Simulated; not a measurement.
# Speciation in dilute and buffered hydrofluoric acid, oxide etch rate and bath loading, step by step

A worked calculation. Computed by a small Python program that keeps every step. Command: `OMP_NUM_THREADS=1 python calculate.py 3121085 3121086 out.jsonl hfetch walk`. One thread of a shared host (Intel(R) Xeon(R) Processor @ 2.30GHz), about 0.01 s of CPU time with the checks. Intermediate numbers are printed to about 5 digits and carried at full precision; extremes and crossings named in words are read from the listed rows.

Concentrations stand for activities, NH4+ and Cl- are spectators, and water ionisation is neglected. H, F and HF2 denote the ions H+, F- and HF2-. The base temperature is 298 K.

Inputs (values chosen for the exercise, of the order of those for thermal oxide at room temperature):
```
quantity                            value            unit
HF added                             0.84           mol/L
NH4F added                              0           mol/L
HCl added                               0           mol/L
K1 = [H][F]/[HF]                 0.000635           mol/L
K2 = [HF2]/([HF][F])                 3.41           L/mol
K3 = [H2F2]/[HF]^2                   2.77           L/mol
rate constant of neutral HF k_a        17  nm L/(min mol)
rate constant of HF2 k_b               50  nm L/(min mol)
activation energy                    0.42              eV
temperature error                     1.9               K
oxide removed per wafer                12              nm
wafer diameter                         20              cm
bath volume                            10               L
wafers processed                       50               -
```

Constants: k_B = 8.617333262e-05 eV/K.

## One trial

Fluoride balance: [HF] + [F] + 2 [HF2] + 2 [H2F2] = HF added + NH4F added. Acid balance: [H] + [HF] + [HF2] + 2 [H2F2] = HF added + HCl added. For a trial [H], [HF] = [H][F]/K1, and the fluoride balance is a quadratic in [F]. Take pH = 3. The residual is the left side of the acid balance less the right.

[F] = 0.13997 mol/L

[HF] = 0.22043 mol/L

[HF2] = 0.10521 mol/L

[H2F2] = 0.13459 mol/L

residual = -0.24418 mol/L

The residual is negative, so the pH lies below 3.

## Bisection in pH

Ten halvings of the interval from -1 to 7; a positive residual moves the lower end up.

Steps:
```
step        low     high  trial pH  residual (mol/L)
1     -1.000000  7.00000    3.0000       -2.4418e-01
2     -1.000000  3.00000    1.0000        9.5988e-02
3      1.000000  3.00000    2.0000       -2.7846e-02
4      1.000000  2.00000    1.5000        1.9118e-02
5      1.500000  2.00000    1.7500       -4.1004e-03
6      1.500000  1.75000    1.6250        7.1529e-03
7      1.625000  1.75000    1.6875        1.4923e-03
8      1.687500  1.75000    1.7188       -1.3059e-03
9      1.687500  1.71875    1.7031        9.1908e-05
10     1.703125  1.71875    1.7109       -6.0723e-04
```

## Equilibrium

The root is refined to 1e-13 in pH = -log10 [H].

pH = 1.7042

[F] = 0.0097252 mol/L

[HF] = 0.30267 mol/L

[HF2] = 0.010038 mol/L

[H2F2] = 0.25376 mol/L

The largest share of the fluorine, 60 %, is in the dimer.

## Etch rate

Rate = k_a ([HF] + 2 [H2F2]) + k_b [HF2], an empirical two-term form. Time = oxide/rate; a temperature error changes the rate by exp((E_a/k_B)(1/298 - 1/(298 + error))) - 1.

etch rate = 14.275 nm/min

share of HF2 in the rate = 3.5157 %

etch time = 50.437 s

rate change from the temperature error = 10.918 %

## Trading HF for NH4F at fixed fluoride

Total fluoride is held at HF + NH4F added, without HCl; x is the share added as HF.

Against x:
```
x         pH  [F] (mol/L)  [HF] (mol/L)  [HF2] (mol/L)  rate (nm/min)
0.05  5.0257      0.76814       0.01140        0.02987          1.699
0.15  4.4258      0.63325       0.03741        0.08079          4.808
0.30  3.9374      0.45800       0.08331        0.13012          8.576
0.40  3.6871      0.36064       0.11674        0.14356         10.446
0.50  3.4621      0.27757       0.15084        0.14277         11.846
0.60  3.2460      0.20655       0.18461        0.13002         12.849
0.75  2.8997      0.11764       0.23338        0.09362         13.778
0.90  2.4060      0.04508       0.27875        0.04285         14.199
1.00  1.7042      0.00973       0.30267        0.01004         14.275
```

[HF2] is largest at x = 0.4 and the rate at x = 1 among these rows; HF2 needs both HF and F.

## Bath loading

Loading: SiO2 + 6 HF -> 2 H + SiF6(2-) + 2 H2O. With y mol/L of oxide dissolved, 6 y of fluoride is bound and 4 y of acid is used up: the balances use fluoride - 6 y and acid - 4 y. y = wafers x area x thickness x 0.03745 mol/cm^3/volume, one face of each wafer.

oxide dissolved y = 0.070592 mmol/L

pH after loading = 1.7027

rate after loading = 14.268 nm/min

change of the rate = -0.050584 %

Checks made by the program: charge balance [H] + [NH4] = [F] + [HF2] + [Cl] (relative difference 1e-10).
